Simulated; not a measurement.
From one set of inputs to another, one input at a time: silicon, its oxide and volatile SiO: active and passive oxidation, oxide removal in vacuum and hydrogen. Computed by a small Python program. Command: `OMP_NUM_THREADS=1 python calculate.py 3030192 3030193 out.jsonl sioeq ladder`. One thread of a shared host (Intel(R) Xeon(R) Processor @ 2.30GHz), about 0.01 s of CPU time with the checks.

Ideal gases, pure solids, standard pressure 1e5 Pa; N_Si = 49.9 atoms/nm^3, N_ox = 22.1 SiO2/nm^3, masses SiO 44.085 u and O2 31.998 u.

The inputs printed are set A. Inputs not listed in the table keep their values of set A, so the rows need not describe a real material.

Inputs (values chosen for the exercise, modelled on the Si-O-H system): dH of Si + SiO2 -> 2 SiO(g) = 698.2 kJ/mol; dS of Si + SiO2 -> 2 SiO(g) = 341 J/(mol K); temperature T = 1390 K; total pressure p = 10000 Pa; oxidant fraction y = 0.018 ppm; gas diffusivity of the oxidant at 273 K and 1e5 Pa = 0.8 cm^2/s; diffusivity ratio D(SiO)/D(oxidant) = 0.79; boundary layer delta = 1.3 cm; oxide thickness d = 2.4 nm; evaporation coefficient alpha of SiO = 0.017.

Ambient: H2O in hydrogen.

Constants: R = 8.314462618 J/(mol K); u = 1.6605390666e-27 kg; k_B = 1.380649e-23 J/K.

Method:
- At the Si/SiO2 contact p_eq(SiO) = 1e5 Pa x exp[-(dH - T dS)/(2 R T)]. Free evaporation: flux = alpha p_eq/sqrt(2 pi M k_B T); two SiO remove one SiO2, so the oxide thins at flux/(2 N_ox).
- Wagner's model: across one boundary layer the oxidant flows in and SiO out, Si + H2O -> SiO + H2, so p_SiO(surface) = p_ox/ratio of diffusivities. Oxide forms when this reaches p_eq: p_c = [D(SiO)/D(ox)] p_eq. D = D0 (T/273)^1.75 (1e5/p); etch rate when active = D p_ox/(delta k_B T N_Si). The oxidant pressure at the surface is taken as zero.
- p_ox = y p.

Each row keeps all changes above it:
```
input moved                                                   from     to  p_eq(SiO) (Pa)  temperature above which the surface stays bare (K)   p_ox/p_c
set A                                                            -      -          6.1278                                              1039.1  0.0000372
diffusivity ratio D(SiO)/D(oxidant)                           0.79   0.55          6.1278                                              1048.5  0.0000534
dH of Si + SiO2 -> 2 SiO(g) (kJ/mol)                         698.2  699.4          5.8178                                              1050.3  0.0000563
boundary layer delta (cm)                                      1.3   0.86          5.8178                                              1050.3  0.0000563
total pressure p (Pa)                                        10000   5000          5.8178                                              1032.5  0.0000281
oxidant fraction y (ppm)                                     0.018    2.6          5.8178                                              1176.0  0.0040628
gas diffusivity of the oxidant at 273 K and 1e5 Pa (cm^2/s)    0.8   0.75          5.8178                                              1176.0  0.0040628
evaporation coefficient alpha of SiO                         0.017  0.025          5.8178                                              1176.0  0.0040628
```

Which inputs carry the difference?

p_eq(SiO) goes from 6.13 to 5.82, a factor 0.949 in all. The largest single move comes from dH of Si + SiO2 -> 2 SiO(g) (a factor 0.949). Temperature above which the surface stays bare goes from 1040 to 1180, a factor 1.13 in all. The largest single move comes from oxidant fraction y (a factor 1.14), and total pressure p works against it (a factor 0.9830). p_ox/p_c goes from 3.72e-5 to 0.00406, a factor 109 in all. The largest single move comes from oxidant fraction y (a factor 144), and total pressure p works against it (a factor 0.500). The single moves hold for this order of the switches; the total does not depend on the order.

Extremes, crossings and ranges named in words are read from the listed rows.
